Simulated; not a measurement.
# Changing the oxidant fraction y

Model: silicon, its oxide and volatile SiO: active and passive oxidation, oxide removal in vacuum and hydrogen. Computed by a small Python program. Command: `OMP_NUM_THREADS=1 python calculate.py 3011435 3011436 out.jsonl sioeq sweep`. One thread of a shared host (Intel(R) Xeon(R) Processor @ 2.30GHz), about 0.01 s of CPU time with the checks.

Ideal gases, pure solids, standard pressure 1e5 Pa; N_Si = 49.9 atoms/nm^3, N_ox = 22.1 SiO2/nm^3, masses SiO 44.085 u and O2 31.998 u.

Inputs (values chosen for the exercise, modelled on the Si-O-H system): dH of Si + SiO2 -> 2 SiO(g) = 681.2 kJ/mol; dS of Si + SiO2 -> 2 SiO(g) = 333 J/(mol K); temperature T = 1420 K; total pressure p = 1 Pa; sticking coefficient s = 0.0032; evaporation coefficient alpha of SiO = 0.0066.

Ambient: O2 at low pressure (molecular flow).

Constants: R = 8.314462618 J/(mol K); u = 1.6605390666e-27 kg; k_B = 1.380649e-23 J/K.

Method:
- At the Si/SiO2 contact p_eq(SiO) = 1e5 Pa x exp[-(dH - T dS)/(2 R T)].
- Molecular flow: each O2 that sticks makes two SiO. The surface stays bare (active) while 2 s p_ox/sqrt(M_O2) < alpha p_eq/sqrt(M_SiO), so p_c = alpha p_eq sqrt(M_O2/M_SiO)/(2 s). Etch rate when active = 2 s x flux of O2/N_Si.
- p_ox = y p.

One run for each value; columns: (1) oxidant fraction y (ppm); (2) temperature above which the surface stays bare (K); (3) etch rate at min(p_ox, p_c) (nm/min); (4) p_ox/p_c:
```
(1)          (2)         (3)         (4)
2.50e+02  1031.8  2.3780e-02  1.9319e-05
7.10e+02  1059.6  6.7535e-02  5.4865e-05
2.00e+03  1088.8  1.9024e-01  1.5455e-04
5.70e+03  1120.0  5.4218e-01  4.4046e-04
1.60e+04  1152.5  1.5219e+00  1.2364e-03
4.50e+04  1187.0  4.2804e+00  3.4773e-03
1.30e+05  1224.7  1.2366e+01  1.0046e-02
3.60e+05  1263.2  3.4243e+01  2.7819e-02
1.00e+06  1304.2  9.5119e+01  7.7274e-02
```

What does the table show, and why?

Over the rows, temperature above which the surface stays bare (K) rises from 1030 to 1300 (exponent d ln y / d ln x 0.026 between the first rows and 0.031 between the last); etch rate at min(p_ox, p_c) (nm/min) rises from 0.0238 to 95.1 (exponent d ln y / d ln x about 1.0 throughout); p_ox/p_c rises from 1.93e-5 to 0.0773 (exponent d ln y / d ln x about 1.0 throughout). The exponent of etch rate at min(p_ox, p_c) stays at 1: supply-limited etching. Each decade of oxidant costs about 76 K in bake temperature on average, more at the hot end.

Caution (all rows): above about 1 Pa the flow is no longer molecular.
